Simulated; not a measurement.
Worked calculation: photoconductance decay in a wafer: bulk and surface recombination modes, and iron detection by pair splitting. Computed by a small Python program that keeps every step. Command: `OMP_NUM_THREADS=1 python calculate.py 3112289 3112290 out.jsonl pcd walk`. One thread of a shared host (Intel(R) Xeon(R) Processor @ 2.30GHz), about 0.01 s of CPU time with the checks. Intermediate numbers are printed to about 7 digits and carried at full precision; extremes and crossings named in words are read from the listed rows.

Both faces of the wafer have the same S; injection is low and all coefficients are constant. x runs from -W/2 to W/2.

Inputs (values chosen for the exercise, modelled on p-type silicon):
```
quantity                                   value         unit
thickness W                                  200   micrometre
diffusivity D                               32.2       cm^2/s
bulk lifetime tau_b without iron              48  microsecond
surface recombination velocity S            1900         cm/s
absorption coefficient alpha                  27         1/cm
iron density [Fe]                        1.6e+11       1/cm^3
electron cross section of Fe_i           5.1e-15         cm^2
effective electron cross section of FeB  7.7e-16         cm^2
thermal velocity v_th                    1.1e+07         cm/s
boron density N_A                        9.1e+15       1/cm^3
storage temperature T                        293            K
```

Constants: k_B = 8.617333262e-05 eV/K.

## Newton steps for the first mode

h = S W/(2 D). Solve f(b) = b sin b - h cos b = 0 from b = (pi/2) sqrt(h/(h + pi^2/4)), with f'(b) = (1 + h) sin b + b cos b; four steps.

h = 0.5900621

Steps:
```
step          b  residual f(b)
0     0.6900620  -1.577663e-02
1     0.7002775   8.080062e-05
2     0.7002257   2.050937e-09
3     0.7002257              0
4     0.7002257              0
```

## Decay rates of the even modes

Even modes cos(a x) obey b tan b = S W/(2 D) with b = a W/2, odd modes sin(a x) obey -b cot b = S W/(2 D); each decays at the rate 1/tau_b + D a^2.

The first four even modes: b, surface rate and decay time:
```
n       b_n  surface rate D a^2 (1/s)  decay time (microsecond)
0  0.700226              1.578817e+05                  5.595499
1  3.317610              3.544104e+06                  0.280510
2  6.375474              1.308823e+07                  0.076283
3  9.486896              2.898038e+07                  0.034481
```

## Effective lifetime

tau_eff is the decay time of the first mode. The surface time is 1/(D a^2) of that mode; shortcuts for it are W/(2 S), W^2/(pi^2 D) and their sum, whose error is sum/surface time - 1.

tau_eff = 5.595499 microsecond

surface time = 6.333854 microsecond

W/(2 S) = 5.263158 microsecond

W^2/(pi^2 D) = 1.258648 microsecond

error of the sum = 2.967414 %

tau_eff/tau_b = 0.1165729

The surfaces are slow against diffusion, so W/(2 S) is the larger part. tau_eff is only 0.12 of tau_b, so it understates the bulk lifetime.

## Weights of the modes

Light from one face makes n(x, 0) proportional to exp(-alpha (x + W/2)). Only even modes carry the thickness average: weight c_n = [sin b/b] int n cos(a x) dx / (int cos^2(a x) dx x mean n), with int exp(-alpha (x + W/2)) cos(a x) dx = [alpha cos b (1 - E) + a sin b (1 + E)]/(alpha^2 + a^2), E = exp(-alpha W), and int cos^2 = W/2 + sin(2 b)/(2 a).

weights c_0 to c_5: 0.9933310  0.0060391  0.0004720  0.0000976  0.0000314  0.0000130

## The decay curve

Mean density = sum_n c_n exp(-t/tau_n) over 60 modes; the local decay time is -1/(d ln n/dt).

Decay:
```
t / (W^2/(pi^2 D))  t (microsecond)  mean density/start  local decay time (microsecond)
0.02                       0.025173           0.9947901                        4.903977
0.05                       0.062932           0.9872709                        5.037635
0.10                       0.125865           0.9751854                        5.171085
0.20                       0.251730           0.9521126                        5.327407
0.50                       0.629324           0.8883056                        5.520010
1.00                       1.258648           0.7933069                        5.586430
2.00                       2.517296           0.6334533                        5.595371
```

The local decay time goes from 4.90 to 5.60 microsecond against tau_eff = 5.60.

## Iron from pair splitting

Low-injection rates add: 1/tau = 1/tau_eff + v_th sigma [Fe], with sigma of FeB before and of Fe_i after the pairs are split; [Fe] = C (1/tau_after - 1/tau_before), C = 1/(v_th (sigma_i - sigma_FeB)); a 1 % change needs about [Fe] = 0.01 C/tau_eff. The value for FeB is an effective one that includes re-emission from its level.

lifetime with pairs = 5.553387 microsecond

lifetime after splitting = 5.327904 microsecond

factor C = 2.099517e+13 microsecond/cm^3

drop of the lifetime = 4.060289 %

[Fe] for a 1 % change at this tau_eff = 3.752154e+10 1/cm^3

The other recombination paths cancel in the difference of rates, but they set how large the change is: 4.1 % asks for a careful measurement.

## Pairs form again

Association time tau_a = 5.7e5 (T/N_A) exp(0.66 eV/(k_B T)) s with T in K and N_A in 1/cm^3 (an empirical form); the unpaired share is exp(-t/tau_a).

tau_a = 68.85749 min

time until 5 % have paired = 211.9157 s

time until 99 % have paired = 5.285008 h

Checks made by the program: Newton steps against bracketing (relative difference below 1e-10); sum of 400 weights (relative difference below 1e-10).
